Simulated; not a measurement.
Capacitances from the charging energies.

Question. A double dot with total capacitances C1, C2 and mutual capacitance Cm has EC1 = q^2 C2/(C1 C2 - Cm^2), EC2 = q^2 C1/(C1 C2 - Cm^2), ECm = q^2 Cm/(C1 C2 - Cm^2). Find C1, C2 and Cm.

Constants: q = 1.602176634e-19 C. Results are converted to the units shown.

EC1, EC2 and ECm (meV): [5.7015972, 9.8109191, 0.48672171]

Solution. The capacitance matrix is q^2 times the inverse of the energy matrix.

C1 = 28.22 aF
C2 = 16.40 aF
Cm = 1.400 aF

A small program, about 0.01 s, one thread, Intel Xeon 2.30GHz (shared host): `OMP_NUM_THREADS=1 python calculate.py 2470045 2470046 out.jsonl`
